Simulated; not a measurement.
Monte Carlo simulation of one carrier in a uniform electric field: one step, computed by a small program.

The force e F acts along +z. Flights end at the constant total rate Gamma; the part of Gamma that the real rates do not fill is self-scattering, which leaves k unchanged. One valley, no impurities and no intervalley scattering.

Task: Scattering event 1. Parabolic band: E = hbar^2 k^2/(2 m), speed v = hbar k/m, states per spin, volume and energy g(E) = m k/(2 pi^2 hbar^2). Masses are multiplied by m_0 and all formulas are in SI units. Phonon occupation N_q = 1/(exp(hbar w/(k_B T)) - 1). Acoustic deformation potential (elastic, equipartition, absorption and emission together): 1/tau = 2 pi k_B T D_A^2 g(E)/(hbar rho v_l^2). Polar optical, unscreened: W = e^2 w (1/eps_inf - 1/eps_s) m (1 + 2 alpha E') ln|(k + k')/(k - k')| / (4 pi eps_0 hbar^2 k), times N_q for absorption (E' = E + hbar w) and N_q + 1 for emission (E' = E - hbar w > 0), with alpha = 0 for a parabolic band; mean cosine of the angle <cos> = (k^2 + k'^2)/(2 k k') - 1/ln|(k + k')/(k - k')|. Choice: with cumulative rates in the order acoustic, absorption, emission, the process is the first whose sum exceeds r2 Gamma; if none, self-scattering. Final state: E' = E, E + hbar w or E - hbar w gives k'. Isotropic processes: cos(theta) = 1 - 2 r3 from the z axis, phi = 2 pi r4, k' (sin theta cos phi, sin theta sin phi, cos theta). Polar processes: cos(b) = [1 + xi - (1 + 2 xi)^r3]/xi, xi = 2 k k'/(k - k')^2, b from the old direction n; new direction cos b n + sin b (cos phi e1 + sin phi e2), e1 = (z x n)/|z x n|, e2 = n x e1. Use row 1 of the random numbers.

Inputs (values chosen for the exercise, modelled on GaN):

| quantity | value | unit |
|---|---|---|
| effective mass m | 0.201 | m_0 |
| static permittivity eps_s | 9.7 | - |
| high-frequency permittivity eps_inf | 5.3 | - |
| density rho | 6150 | kg/m^3 |
| sound velocity v_l | 8070 | m/s |
| acoustic deformation potential D_A | 8.6 | eV |
| optical phonon energy hbar w | 91.3 | meV |
| lattice temperature T | 150 | K |

Crystal: polar. Band: parabolic.

k at the end of the flight (1/nm): -0.0960000  -0.2800000  -0.2398955

Random numbers (0.02 to 0.98, from up to 60 sets tried for early real events), one row a flight:
```
       r1      r2      r3      r4
1  0.9176  0.3254  0.5947  0.8228
2  0.3827  0.2847  0.9521  0.6473
3  0.6133  0.5695  0.3957  0.3660
4  0.1643  0.4823  0.2635  0.6125
5  0.3982  0.1143  0.1212  0.9273
6  0.7141  0.8197  0.7828  0.0622
7  0.1666  0.3669  0.0964  0.4943
```

Gamma = 91.23678 1e12/s

Constants: hbar = 1.054571817e-34 J s; m_0 = 9.1093837015e-31 kg; e = 1.602176634e-19 C; k_B = 1.380649e-23 J/K; hbar = 6.582119569e-16 eV s; eps_0 = 8.8541878128e-12 F/m; k_B = 8.617333262e-05 eV/K.

Give: cumulative rates; r2 Gamma; process chosen; k after event 1, the start of the next flight.

Result:

cumulative rates (1e12/s): acoustic 0.1859, absorption 0.2922, emission 0.2922

r2 Gamma = 29.69 1e12/s

Process chosen: self-scattering

k after event 1, the start of the next flight (1/nm): -0.0960  -0.2800  -0.2399

The run behind this took 3.7 s on one thread of Intel Xeon at 2.3 GHz. The host was shared with other jobs.
